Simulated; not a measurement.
# Worked calculation: p-channel MOS with a buried SiGe layer: buried and surface channels

Computed by a small program: `OMP_NUM_THREADS=1 python calculate.py 2042076 2042077 out.jsonl`, one thread of a shared Intel Xeon 2.30GHz, about 0.03 s for the whole run. Printed values are rounded.

Gate, insulator, undoped silicon cap (tc), undoped SiGe layer (tw), n-type body with full ionisation. One permittivity for all semiconductor layers. u is the upward band bending at the top of the SiGe layer, where the buried holes p2 sit as a sheet; the surface holes p1 sit at the insulator. Each sheet is one two-dimensional band: p = D Vt ln(1 + exp(eta)), D = m m0 q/(pi hbar^2). E0 = Eg - Vt ln(Nc/Nd) is the height of the Fermi level above the valence edge in the neutral body. Cox = eps0 eox/tox.

Parameters, values chosen for the exercise; band and dielectric values close to those of silicon:
```
symbol    value        unit                                                               meaning
T           300           K                                                           temperature
Eg         1.12          eV                                                              band gap
eps_r      11.5                                                             relative permittivity
Nc      2.85e19       cm^-3                                conduction-band density of states at T
eox        21.5              relative permittivity of the gate insulator (close to hafnium oxide)
tox          11          nm                                                   insulator thickness
Nd       5.6e17       cm^-3                           donor density of the body below the channel
Vfb        0.06           V                                                     flat-band voltage
x          0.31                                            germanium fraction of the buried layer
kv         0.71          eV                                     valence-band offset per unit of x
tc          1.6          nm                                                 silicon cap thickness
tw         10.6          nm                                           thickness of the SiGe layer
m1         0.56          m0                        density-of-states mass of holes at the surface
m2         0.34          m0                           density-of-states mass of holes in the SiGe
u1           60  cm^2/(V s)                                          hole mobility at the surface
u2          170  cm^2/(V s)                                             hole mobility in the SiGe
Eq         0.04          eV                     quantisation energy, taken equal in both channels
Vg        -1.63           V                                                          gate voltage
```

Constants: q = 1.602176634e-19 C, kB = 1.380649e-23 J/K, hbar = 1.054571817e-34 J s, m0 = 9.1093837015e-31 kg, Vt = kB T/q, eps0 = 8.8541878128e-14 F/cm where lengths are in cm. Results are converted to the units shown.

Range of the model: Fixed quantisation energies and sheet charges are rough: real levels rise with the field, and thin caps let the two channels merge.

## Starting value

u = 0.89 V.

u at the start = 0.89 V

## Iteration 1: new u

Depletion below the SiGe: u - Vt = q Nd W^2/(2 eps0 eps_r) + q Nd W tw/(eps0 eps_r); N_dep = Nd W; eta2 = (u + kv x - Eq - E0)/Vt; us = u + q (N_dep + p2) tc/(eps0 eps_r); eta1 = (us - Eq - E0)/Vt; Vg = Vfb - us - q (N_dep + p1 + p2)/Cox. Newton step u(new) = u - (Vg(u) - Vg)/s, s = dVg/du by central differences over 1e-6 V.

W = 34.93856 nm
N_dep = 1.956559e12 cm^-2
p2 = 7.807894e12 cm^-2
us = 1.135828 V
p1 = 1.840605e13 cm^-2
Vg(u) = -3.683845 V
s = -102.1973
u after iteration 1 = 0.8699031 V

## Iteration 2: new u

As before.

W = 34.43494 nm
N_dep = 1.928356e12 cm^-2
p2 = 5.435357e12 cm^-2
us = 1.055291 V
p1 = 3.838127e12 cm^-2
Vg(u) = -2.032354 V
s = -52.72978
u after iteration 2 = 0.8622726 V

## Course of the iteration

Stop when the step is below 1e-10 V, or after 40 iterations.

Course of the iteration:

| iteration | u before the step (V) | step (V) |
|---|---|---|
| 1 | 0.89 | -0.0201 |
| 2 | 0.8699031 | -7.63e-3 |
| 3 | 0.8622726 | -2.86e-3 |
| 4 | 0.8594089 | -3.24e-4 |
| 5 | 0.8590849 | -3.51e-6 |
| 6 | 0.8590814 | -4.03e-10 |
| 7 | 0.8590814 | < 1e-14 |

Converged in 7 iterations.

## Hole sheets and mean mobility

converged u = 0.8590814 V

Depletion below the SiGe: u - Vt = q Nd W^2/(2 eps0 eps_r) + q Nd W tw/(eps0 eps_r); N_dep = Nd W; eta2 = (u + kv x - Eq - E0)/Vt; us = u + q (N_dep + p2) tc/(eps0 eps_r); eta1 = (us - Eq - E0)/Vt; Vg = Vfb - us - q (N_dep + p1 + p2)/Cox. Share p2/(p1 + p2); mean mobility (u1 p1 + u2 p2)/(p1 + p2); field in the cap q (N_dep + p2)/(eps0 eps_r).

p2 = 4.308880e12 cm^-2
p1 = 1.061282e12 cm^-2
share in the SiGe = 80.23743 %
mean mobility = 148.2612 cm^2/(V s)
field in the cap = 0.9790122 MV/cm
drop across the cap = 0.1566420 V

The drop across the cap is 0.712 of the offset kv x = 0.220 eV, so the surface is the shallower well for holes.
